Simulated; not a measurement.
Inside a calculation. Model: p-channel MOS with a buried SiGe layer: buried and surface channels.

A small program, about 0.02 s, one thread, Intel Xeon 2.30GHz (shared host): `OMP_NUM_THREADS=1 python calculate.py 2042010 2042011 out.jsonl` Printed values are rounded.

Gate, insulator, undoped silicon cap (tc), undoped SiGe layer (tw), n-type body with full ionisation. One permittivity for all semiconductor layers. u is the upward band bending at the top of the SiGe layer, where the buried holes p2 sit as a sheet; the surface holes p1 sit at the insulator. Each sheet is one two-dimensional band: p = D Vt ln(1 + exp(eta)), D = m m0 q/(pi hbar^2). E0 = Eg - Vt ln(Nc/Nd) is the height of the Fermi level above the valence edge in the neutral body. Cox = eps0 eox/tox.

Parameters, values chosen for the exercise; band and dielectric values close to those of silicon: temperature T = 300 K; band gap Eg = 1.11 eV; relative permittivity eps_r = 11.9; conduction-band density of states at T Nc = 2.76e19 cm^-3; relative permittivity of the gate insulator (close to silicon nitride) eox = 7.38; insulator thickness tox = 1.9 nm; donor density of the body below the channel Nd = 3.9e17 cm^-3; flat-band voltage Vfb = 0.55 V; germanium fraction of the buried layer x = 0.28; valence-band offset per unit of x kv = 0.76 eV; silicon cap thickness tc = 3.8 nm; thickness of the SiGe layer tw = 3.1 nm; density-of-states mass of holes at the surface m1 = 0.56 m0; density-of-states mass of holes in the SiGe m2 = 0.2 m0; hole mobility at the surface u1 = 56 cm^2/(V s); hole mobility in the SiGe u2 = 130 cm^2/(V s); quantisation energy, taken equal in both channels Eq = 0.07 eV; gate voltage Vg = -1.05 V.

Constants: q = 1.602176634e-19 C, kB = 1.380649e-23 J/K, hbar = 1.054571817e-34 J s, m0 = 9.1093837015e-31 kg, Vt = kB T/q, eps0 = 8.8541878128e-14 F/cm where lengths are in cm. Results are converted to the units shown.

Range of the model: Fixed quantisation energies and sheet charges are rough: real levels rise with the field, and thin caps let the two channels merge.

## Starting value

u = 0.85 V.

u at the start = 0.85 V

## Iteration 1: new u

Depletion below the SiGe: u - Vt = q Nd W^2/(2 eps0 eps_r) + q Nd W tw/(eps0 eps_r); N_dep = Nd W; eta2 = (u + kv x - Eq - E0)/Vt; us = u + q (N_dep + p2) tc/(eps0 eps_r); eta1 = (us - Eq - E0)/Vt; Vg = Vfb - us - q (N_dep + p1 + p2)/Cox. Newton step u(new) = u - (Vg(u) - Vg)/s, s = dVg/du by central differences over 1e-6 V.

W = 49.7114 nm
N_dep = 1.93874e12 cm^-2
p2 = 1.22133e12 cm^-2
us = 1.03260 V
p1 = 1.28316e12 cm^-2
Vg(u) = -0.689592 V
s = -11.4736
u after iteration 1 = 0.881412 V

## Iteration 2: new u

As before.

W = 50.7050 nm
N_dep = 1.97749e12 cm^-2
p2 = 2.74402e12 cm^-2
us = 1.15423 V
p1 = 1.99589e13 cm^-2
Vg(u) = -1.75400 V
s = -55.0843
u after iteration 2 = 0.868632 V

## Course of the iteration

Stop when the step is below 1e-10 V, or after 40 iterations.

Course of the iteration:
```
iteration  u before the step (V)   step (V)
1                           0.85     0.0314
2                       0.881412    -0.0128
3                       0.868632   -2.16e-3
4                       0.866469   -1.13e-4
5                       0.866356   -3.23e-7
6                       0.866356  -2.64e-12
```

Converged in 6 iterations.

## Hole sheets and mean mobility

converged u = 0.866356 V

Depletion below the SiGe: u - Vt = q Nd W^2/(2 eps0 eps_r) + q Nd W tw/(eps0 eps_r); N_dep = Nd W; eta2 = (u + kv x - Eq - E0)/Vt; us = u + q (N_dep + p2) tc/(eps0 eps_r); eta1 = (us - Eq - E0)/Vt; Vg = Vfb - us - q (N_dep + p1 + p2)/Cox. Share p2/(p1 + p2); mean mobility (u1 p1 + u2 p2)/(p1 + p2); field in the cap q (N_dep + p2)/(eps0 eps_r).

p2 = 1.91887e12 cm^-2
p1 = 7.06028e12 cm^-2
share in the SiGe = 21.3703 %
mean mobility = 71.8140 cm^2/(V s)
field in the cap = 0.589670 MV/cm
drop across the cap = 0.224075 V

The drop across the cap is 1.05 of the offset kv x = 0.213 eV, so the surface is the deeper well for holes.
